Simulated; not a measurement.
Comparisons within one model: short-period [001] superlattice in sp3s* tight binding. A value that a table varies takes the place of the one given here.

Planes alternate anion, cation along [001], a/4 apart; at zero in-plane momentum s, pz, s* form one block. All levels of A are shifted so that its Ev (lower root of [[Epa, Vxx], [Vxx, Epc]]) is 0, and those of B so that its Ev is -dEv. A monolayer is an anion plane and the cation plane above it; an anion between unlike cations takes the mean of the two anion levels; each bond takes the couplings of its cation. Block from an anion to the cation above: U with Vss/2 (s,s), Vsapc/2 (s,z), -Vscpa/2 (z,s), Vxx/2 (z,z), Vxapc/2 (s*,z), -Vpaxc/2 (z,s*); to the cation below: the same with the s-z and s*-z signs reversed. The cell of n + m monolayers is closed with the phase exp(2 pi i q). No spin-orbit coupling. In this block 2 (n + m) levels are filled.

For the two lowest empty levels at q = 0: energy, share of the cation weight on A, and Gamma character, the share of the cation amplitudes with Fourier index |j|/(n + m) < 1/4 along the stack (near 1: Gamma-like, near 0: folded from X).

Parameters, chosen for this exercise (A near a published set for InAs, B for AlAs; the strain from their mismatch of about 7 % is left out; shifted at random, so the results belong to these values and not to a real crystal):

| symbol | value | unit | meaning |
|---|---|---|---|
| pA | (-9.521, 0.91, -2.722, 3.718, 7.394, 6.723, -5.616, 1.845, 4.469, 3.044, 5.426, 3.369, 3.901) | eV | order Esa, Epa, Esc, Epc, Exa, Exc, Vss, Vxx, Vxy, Vsapc, Vscpa, Vxapc, Vpaxc |
| pB | (-7.509, 0.981, -1.165, 3.591, 7.5, 6.717, -6.674, 1.877, 4.287, 5.123, 5.491, 4.519, 4.989) | eV | the same for B |
| dEv | 0.72 | eV | valence offset: Ev(B) lies this far below Ev(A) |
| a | 6.061 | angstrom | lattice constant, taken common; strain is left out |
| nw | 18 |  | monolayers of A |
| n2 | 7 |  | monolayers of A |
| m2 | 4 |  | monolayers of B |

## Equal layers of growing thickness

n = m.

Lowest empty levels:

| n = m | layer (angstrom) | E1 (eV) | on A | Gamma | E2 (eV) | on A | Gamma |
|---|---|---|---|---|---|---|---|
| 2 | 6.1 | 1.1791 | 0.73 | 0.88 | 1.7578 | 0.21 | 0.00 |
| 3 | 9.1 | 1.1089 | 0.78 | 0.98 | 1.6805 | 0.07 | 0.02 |
| 4 | 12.1 | 1.0355 | 0.83 | 0.99 | 1.6359 | 0.03 | 0.00 |
| 6 | 18.2 | 0.9039 | 0.89 | 0.99 | 1.5984 | 0.01 | 0.00 |
| 8 | 24.2 | 0.8063 | 0.92 | 0.99 | 1.4118 | 0.90 | 0.97 |
| 10 | 30.3 | 0.7366 | 0.94 | 1.00 | 1.2407 | 0.92 | 0.99 |
| 12 | 36.4 | 0.6859 | 0.96 | 1.00 | 1.1161 | 0.93 | 0.99 |
| 14 | 42.4 | 0.6479 | 0.96 | 1.00 | 1.0215 | 0.94 | 0.99 |
| 18 | 54.5 | 0.5957 | 0.98 | 1.00 | 0.8877 | 0.96 | 1.00 |

The lowest level is Gamma-like on all rows: the X levels of both layers lie too high to be reached. At n = 18 the lowest level lies 0.148 eV above the lowest bulk edge of the two crystals, with 98 % of its cation weight on A.

## Miniband width against barrier thickness

nw monolayers of A and m of B; lowest empty level at q = 0 and q = 1/2. The decay constant is ln(width(4)/width(6)) over two monolayers, each a/2 thick.

Lowest miniband:

| m | E(q = 0) (eV) | E(q = 1/2) (eV) | width (meV) | Gamma character |
|---|---|---|---|---|
| 1 | 0.5120 | 0.6574 | 145.388 | 1.00 |
| 2 | 0.5486 | 0.6347 | 86.133 | 1.00 |
| 3 | 0.5688 | 0.6197 | 50.914 | 1.00 |
| 4 | 0.5802 | 0.6102 | 29.973 | 1.00 |
| 5 | 0.5867 | 0.6044 | 17.664 | 1.00 |
| 6 | 0.5905 | 0.6009 | 10.407 | 1.00 |
| 8 | 0.5939 | 0.5975 | 3.612 | 1.00 |

decay constant = 0.1745 1/angstrom

The width falls from 145.4 to 3.61 meV, as exp(-kappa d) with kappa = 0.175 1/angstrom, which stands for the decay constant of the barrier at this energy: each monolayer costs a factor 1.70. The level at q = 0 rises by 82 meV towards that of a single well.

## What each change does

A cell with n = n2 and m = m2. Each row changes one parameter from the base and keeps the others.

Results:

| case | E1 (eV) | A share 1 | Gamma 1 | E2 (eV) | A share 2 | Gamma 2 |
|---|---|---|---|---|---|---|
| base | 0.8136 | 0.90 | 0.99 | 1.5600 | 0.91 | 0.96 |
| n2 = 9 | 0.7345 | 0.93 | 1.00 | 1.3550 | 0.93 | 0.99 |
| m2 = 6 | 0.8445 | 0.91 | 1.00 | 1.5301 | 0.89 | 0.97 |
| dEv = 0.82 eV | 0.8002 | 0.90 | 0.99 | 1.5410 | 0.03 | 0.01 |

The largest shifts from the base row, up to three for each result and ties (the steps differ in size, so this ranks the rows, not the parameters). E1 (eV): n2 -0.0790, m2 +0.0309, dEv -0.0133. A share 1: n2 +0.02, m2 +0.01; unchanged at the printed digits by dEv. Gamma 1: m2 +0.00, n2 +0.00; unchanged at the printed digits by dEv. E2 (eV): n2 -0.2050, m2 -0.0299, dEv -0.0190. A share 2: dEv -0.88, n2 +0.02, m2 -0.02. Gamma 2: dEv -0.96, n2 +0.03, m2 +0.01.

Computed by a small Python program: `OMP_NUM_THREADS=1 python calculate.py 1450884 1450885 out.jsonl` (the numbers bound the seed that draws the inputs); one thread of a shared host (Intel(R) Xeon(R) Processor @ 2.30GHz), about 0.5 s for the whole set of steps.
